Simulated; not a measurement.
# Thermodynamics of metal silicides: hull, first phase, silicon consumed, nucleation and stability against SiO2, step by step

A worked calculation. Computed by a small Python program that keeps every step. Command: `OMP_NUM_THREADS=1 python calculate.py 3019223 3019224 out.jsonl silphase walk`. One thread of a shared host (Intel(R) Xeon(R) Processor @ 2.30GHz), about 0.01 s of CPU time with the checks. Intermediate numbers are printed to about 6 digits and carried at full precision; extremes and crossings named in words are read from the listed rows.

Entropies of formation of the solids are neglected, so heats stand for free energies. Si fractions: M5Si3 0.3750, MSi 0.5000, MSi2 0.6667.

Inputs (values chosen for the exercise, for a model metal):
```
quantity                                      value          unit
heat of formation of M5Si3                    -14.6  kJ/mol atoms
heat of formation of MSi                      -14.6  kJ/mol atoms
heat of formation of MSi2                       -23  kJ/mol atoms
molar volume of M                              9.55      cm^3/mol
molar volume of Si                            12.06      cm^3/mol
Si fraction x_e at the lowest liquidus         0.39             -
metal thickness t                                10            nm
silicon available t_Si                           58            nm
dG of SiO2 at 900 K per mole of O2             -750        kJ/mol
dG of the oxide of M at 900 K per mole of O2   -423        kJ/mol
```

Phases: M5Si3, MSi, MSi2.

volumes of the three phases per mole of M (cm^3/mol): 13.4  16.9  24.8

resistivities of the three phases (microohm cm): 41  30  40

## Which phases are stable

A phase is stable if it lies below every straight line between a phase on its left and one on its right (M and Si at zero). Distance = its heat less the lowest such line, negative for a stable phase.

distance to the lowest tie line (kJ/mol atoms): M5Si3 -1.6625, MSi 3.6000, MSi2 -13.2667

Unstable against decomposition into neighbours: MSi.

## First phase

Effective heat of formation: at the interface the mixture has the Si fraction x_e; the limiting element scales the heat, H_eff = H x_e/x if x_e < x, H (1 - x_e)/(1 - x) otherwise. The rule names the most negative as the first phase; its restriction to congruently melting phases is left out here.

H_eff (kJ/mol atoms): M5Si3 -14.2496, MSi -11.3880, MSi2 -13.4550

most negative H_eff = -14.2496 kJ/mol atoms

The rule picks M5Si3, ahead of MSi2 by 0.8 kJ/mol; it is not the phase with the most negative heat itself. The rule is empirical and ignores nucleation barriers.

## Thickness, silicon consumed, volume change, sheet resistance

Per phase M_a Si_b, for ample silicon (not limited to t_Si): silicide thickness = t V/V_M; silicon consumed = t (b/a) V_Si/V_M; net volume change = V/(V_M + (b/a) V_Si) - 1; the top surface lies (silicide thickness - silicon consumed) above the old interface; sheet resistance = resistivity/thickness.

Films:
```
phase  thickness (nm)  Si consumed (nm)  volume change (%)  top above old interface (nm)  sheet resistance (ohm)
M5Si3         14.0314            7.5770           -20.1716                       6.45445                 29.2201
MSi           17.6963           12.6283           -21.7955                       5.06806                 16.9527
MSi2          25.9686           25.2565           -26.3439                       0.71204                 15.4032
```

silicon consumed by MSi = 12.6283 nm

sheet resistance of MSi = 16.9527 ohm

For a given sheet resistance the silicon consumed goes as resistivity x (b/a)/V: M5Si3 1.84, MSi 1.78, MSi2 3.23. It is least for MSi, which matters on shallow junctions and thin silicon. All three reactions shrink the total volume.

## End state on a thin silicon layer

Overall Si fraction x0 = (t_Si/V_Si)/(t_Si/V_Si + t/V_M). In equilibrium the two stable phases that bracket x0 share the atoms by the lever rule.

overall Si fraction x0 = 0.821201

End state: MSi2 + Si

share of atoms in the Si-richer phase = 0.463603

## Metal on SiO2

Per mole of O2: M + SiO2 -> oxide of M + (1/b) M_a Si_b has dG = G(oxide of M) - G(SiO2) + ((a + b)/b) H for each silicide; without silicide the last term is absent.

dG without silicide = 327 kJ/mol O2

dG with silicide (kJ/mol O2): M5Si3 288.067, MSi 297.800, MSi2 292.500

lowest dG = 288.067 kJ/mol O2

The metal is stable on SiO2 (a tie line joins them), which helps in self-aligned silicide steps; adhesion to the oxide is then often poor.

## First phase against the interface composition

The formulas are those given above.

H_eff (kJ/mol atoms):
```
x_e      M5Si3      MSi    MSi2  first phase
0.10   -3.8933   -2.920   -3.45        M5Si3
0.20   -7.7867   -5.840   -6.90        M5Si3
0.30  -11.6800   -8.760  -10.35        M5Si3
0.36  -14.0160  -10.512  -12.42        M5Si3
0.42  -13.5488  -12.264  -14.49         MSi2
0.48  -12.1472  -14.016  -16.56         MSi2
0.54  -10.7456  -13.432  -18.63         MSi2
0.60   -9.3440  -11.680  -20.70         MSi2
0.66   -7.9424   -9.928  -22.77         MSi2
0.75   -5.8400   -7.300  -17.25         MSi2
```

Each phase is a triangle with its apex at its own composition. In order of x_e the first phase is M5Si3, then MSi2. On either side of all three the ranking is that of H/x (Si-poor) or H/(1 - x) (Si-rich).

Checks made by the program: conservation of silicon atoms (relative difference below 1e-10).
